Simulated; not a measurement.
# From dislocation mobility back to dislocation density N_dis

Model: mobility limited by charged threading dislocations. Computed by a small Python program. Command: `OMP_NUM_THREADS=1 python calculate.py 3020280 3020281 out.jsonl disl inv`. One thread of a shared host (Intel(R) Xeon(R) Processor @ 2.30GHz), about 0.02 s of CPU time with the checks.

Parallel lines trap electrons, one site every c, and the current flows across them. Donors are taken as fully ionised and statistics as non-degenerate; SI units, mass times m_0.

Inputs (values chosen for the exercise, modelled on AlN):
```
quantity,value,unit
effective mass m,0.34,m_0
permittivity eps,8.5,-
site spacing c along the line,4.98,angstrom
largest filling f_0,1,-
acceptor level E_t below the band edge,1.3,eV
donor density N,4.9e+18,1/cm^3
temperature T,350,K
```

Band: parabolic. Filling of the line: limited by its own charge.

Constants: m_0 = 9.1093837015e-31 kg; k_B = 1.380649e-23 J/K; hbar = 1.054571817e-34 J s; e^2/(4 pi eps_0) = 14.39964548 eV angstrom; k_B = 8.617333262e-05 eV/K; eps_0 = 8.8541878128e-12 F/m; e = 1.602176634e-19 C.

Method. Filling f solves f = min(f_0, f*), where f* makes the line potential equal the available energy: (e^2 f/(4 pi eps eps_0 c)) (2 ln(R/r_0) - 1) = E_t - k_B T ln(N_c/N), R = sqrt(f/(pi c N)) the Read radius, r_0 = c/f, N_c = 2 (m k_B T/(2 pi hbar^2))^(3/2). Free electrons n = N - f N_dis/c; screening length lambda = sqrt(eps eps_0 k_B T/(e^2 n)). tau(k) = hbar^3 (eps eps_0)^2 c^2 (1 + 4 lambda^2 k^2)^(3/2)/(N_dis m e^4 f^2 lambda^4), k the wave number across the lines; mu_dis = (e/m) int x tau exp(-x) dx with x = hbar^2 k^2/(2 m k_B T), 160 Gauss-Legendre points in sqrt(x) from 0 to sqrt(32). Closed form for lambda k >> 1: mu = 30 sqrt(2 pi) (eps eps_0)^2 c^2 (k_B T)^(3/2)/(N_dis e^3 f^2 lambda sqrt(m)).

Task: A run gave the result below. Find the dislocation density N_dis, known to lie between 5.2e+09 and 1.2e+10 1/cm^2.

dislocation mobility = 2670.672 cm^2/(V s)

Result:

Each step takes the trial c = (a f_b - b f_a)/(f_b - f_a), f being the result less the target and a, b, c the logarithms of the listed values; c replaces end b, the old b replaces a if the sign of f changed, and otherwise f_a is halved.

Scan of the range:
```
dislocation density N_dis (1/cm^2),dislocation mobility (cm^2/(V s))
5.20e+09,3127.90
5.98e+09,2715.05
6.87e+09,2358.49
7.90e+09,2046.13
9.08e+09,1775.37
1.04e+10,1545.30
1.20e+10,1334.28
```

False position (Illinois rule, in the logarithm of the input) inside the bracket:
```
step,end a,end b,trial,dislocation mobility (cm^2/(V s))
1,5.98000e+09,6.87000e+09,6.08416e+09,2667.93
2,5.98000e+09,6.08416e+09,6.07262e+09,2673.07
3,6.08416e+09,6.07262e+09,6.07800e+09,2670.67
4,6.07262e+09,6.07800e+09,6.07800e+09,2670.67
```

Dislocation mobility falls at every point of a 13-point scan of the range (every second point is shown), so one value fits; it is bracketed by 5.98e9 and 6.87e9. Answer: dislocation density N_dis = 6.078e9 1/cm^2.

Caution: n exceeds half of N_c, so classical statistics and Debye screening are rough. Caution: the Read radius sqrt(f/(pi c N)) exceeds three screening lengths: the line potential is not weak, and the Born approximation overstates the scattering, possibly several times.
